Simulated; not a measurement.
Sublimation growth of silicon carbide: vapour species, transport through an inert gas, growth rate and heat balance: one step, computed by a small program. Command: `OMP_NUM_THREADS=1 python calculate.py 3121235 3121236 out.jsonl pvt walk`. One thread of a shared host (Intel(R) Xeon(R) Processor @ 2.30GHz), about 0.01 s of CPU time with the checks.

One-dimensional transport from source to seed; both surfaces are in equilibrium with SiC and carbon. Silicon is in excess in the vapour, so the carbon flux sets the growth. Molar volume of SiC 12.47 cm^3/mol; masses 28.09, 68.18 and 52.11 g/mol for Si, Si2C and SiC2.

Problem. Vapour at seed and source. log10(p_i/Pa) = A_i - B_i/T. Si/C = (p_Si + 2 p_Si2C + p_SiC2)/(p_Si2C + 2 p_SiC2); the carbon carried is p_Si2C + 2 p_SiC2.

Inputs (values chosen for the exercise, of the order of those over SiC in contact with graphite):
```
quantity                      value  unit
A(Si)                          12.8     -
B(Si)                         27460     K
A(Si2C)                        14.9     -
B(Si2C)                       34160     K
A(SiC2)                        15.1     -
B(SiC2)                       34010     K
seed temperature T             2380     K
source less seed temperature     23     K
```

Give: pressures at the seed; pressures at the source; Si/C in the vapour at the seed; total at the source; ratio of carbon carried, source over seed.

Solution.

pressures at the seed (Pa): Si 18.29, Si2C 3.52, SiC2 6.46

pressures at the source (Pa): Si 23.58, Si2C 4.84, SiC2 8.85

Si/C in the vapour at the seed = 1.934

total at the source = 37.27 Pa

ratio of carbon carried, source over seed = 1.371

Si is the main species at the seed.
